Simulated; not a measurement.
Inside a calculation. Model: speciation in dilute and buffered hydrofluoric acid, oxide etch rate and bath loading. Computed by a small Python program that keeps every step. Command: `OMP_NUM_THREADS=1 python calculate.py 3120924 3120925 out.jsonl hfetch walk`. One thread of a shared host (Intel(R) Xeon(R) Processor @ 2.30GHz), about 0.01 s of CPU time with the checks. Intermediate numbers are printed to about 6 digits and carried at full precision; extremes and crossings named in words are read from the listed rows.

Concentrations stand for activities, NH4+ and Cl- are spectators, and water ionisation is neglected. H, F and HF2 denote the ions H+, F- and HF2-. The base temperature is 298 K.

Inputs (values chosen for the exercise, of the order of those for thermal oxide at room temperature):

| quantity | value | unit |
|---|---|---|
| HF added | 1.7 | mol/L |
| NH4F added | 0 | mol/L |
| HCl added | 0.016 | mol/L |
| K1 = [H][F]/[HF] | 0.000722 | mol/L |
| K2 = [HF2]/([HF][F]) | 3.93 | L/mol |
| K3 = [H2F2]/[HF]^2 | 2.84 | L/mol |
| rate constant of neutral HF k_a | 17 | nm L/(min mol) |
| rate constant of HF2 k_b | 50 | nm L/(min mol) |
| activation energy | 0.42 | eV |
| temperature error | 1.6 | K |
| oxide removed per wafer | 1.2 | nm |
| wafer diameter | 30 | cm |
| bath volume | 10 | L |
| wafers processed | 500 | - |

Constants: k_B = 8.617333262e-05 eV/K.

## One trial

Fluoride balance: [HF] + [F] + 2 [HF2] + 2 [H2F2] = HF added + NH4F added. Acid balance: [H] + [HF] + [HF2] + 2 [H2F2] = HF added + HCl added. For a trial [H], [HF] = [H][F]/K1, and the fluoride balance is a quadratic in [F]. Take pH = 3. The residual is the left side of the acid balance less the right.

[F] = 0.229931 mol/L

[HF] = 0.318464 mol/L

[HF2] = 0.287773 mol/L

[H2F2] = 0.288030 mol/L

residual = -0.532703 mol/L

The residual is negative, so the pH lies below 3.

## Bisection in pH

Ten halvings of the interval from -1 to 7; a positive residual moves the lower end up.

Steps:

| step | low | high | trial pH | residual (mol/L) |
|---|---|---|---|---|
| 1 | -1.000000 | 7.00000 | 3.00000 | -5.32703e-01 |
| 2 | -1.000000 | 3.00000 | 1.00000 | 7.45540e-02 |
| 3 | 1.000000 | 3.00000 | 2.00000 | -9.36181e-02 |
| 4 | 1.000000 | 2.00000 | 1.50000 | -1.36960e-02 |
| 5 | 1.000000 | 1.50000 | 1.25000 | 2.35496e-02 |
| 6 | 1.250000 | 1.50000 | 1.37500 | 4.03411e-03 |
| 7 | 1.375000 | 1.50000 | 1.43750 | -4.96385e-03 |
| 8 | 1.375000 | 1.43750 | 1.40625 | -5.08972e-04 |
| 9 | 1.375000 | 1.40625 | 1.39062 | 1.75015e-03 |
| 10 | 1.390625 | 1.40625 | 1.39844 | 6.17661e-04 |

## Equilibrium

The root is refined to 1e-13 in pH = -log10 [H].

pH = 1.40272

[F] = 0.00839299 mol/L

[HF] = 0.459900 mol/L

[HF2] = 0.0151696 mol/L

[H2F2] = 0.600684 mol/L

The largest share of the fluorine, 71 %, is in the dimer.

## Etch rate

Rate = k_a ([HF] + 2 [H2F2]) + k_b [HF2], an empirical two-term form. Time = oxide/rate; a temperature error changes the rate by exp((E_a/k_B)(1/298 - 1/(298 + error))) - 1.

etch rate = 29.0000 nm/min

share of HF2 in the rate = 2.61544 %

etch time = 2.48276 s

rate change from the temperature error = 9.12732 %

## Trading HF for NH4F at fixed fluoride

Total fluoride is held at HF + NH4F added, without HCl; x is the share added as HF.

Against x:

| x | pH | [F] (mol/L) | [HF] (mol/L) | [HF2] (mol/L) | rate (nm/min) |
|---|---|---|---|---|---|
| 0.05 | 5.25349 | 1.54274 | 0.011920 | 0.072268 | 3.8297 |
| 0.15 | 4.61544 | 1.24161 | 0.041688 | 0.203417 | 11.0473 |
| 0.30 | 4.05215 | 0.84522 | 0.103821 | 0.344866 | 20.0491 |
| 0.40 | 3.75127 | 0.63321 | 0.155503 | 0.386970 | 24.3270 |
| 0.50 | 3.48428 | 0.46478 | 0.211073 | 0.385545 | 27.1674 |
| 0.60 | 3.23674 | 0.33224 | 0.266790 | 0.348344 | 28.8255 |
| 0.75 | 2.85859 | 0.18058 | 0.346369 | 0.245807 | 29.7631 |
| 0.90 | 2.33839 | 0.06596 | 0.419103 | 0.108633 | 29.5169 |
| 1.00 | 1.51666 | 0.01087 | 0.458087 | 0.019565 | 29.0283 |

[HF2] is largest at x = 0.4 and the rate at x = 0.75 among these rows; HF2 needs both HF and F. At its best the mixture etches 1.03 times as fast as HF alone.

## Bath loading

Loading: SiO2 + 6 HF -> 2 H + SiF6(2-) + 2 H2O. With y mol/L of oxide dissolved, 6 y of fluoride is bound and 4 y of acid is used up: the balances use fluoride - 6 y and acid - 4 y. y = wafers x area x thickness x 0.03745 mol/cm^3/volume, one face of each wafer.

oxide dissolved y = 0.158831 mmol/L

pH after loading = 1.40060

rate after loading = 28.9833 nm/min

change of the rate = -0.0578472 %

Checks made by the program: charge balance [H] + [NH4] = [F] + [HF2] + [Cl] (relative difference below 1e-10).
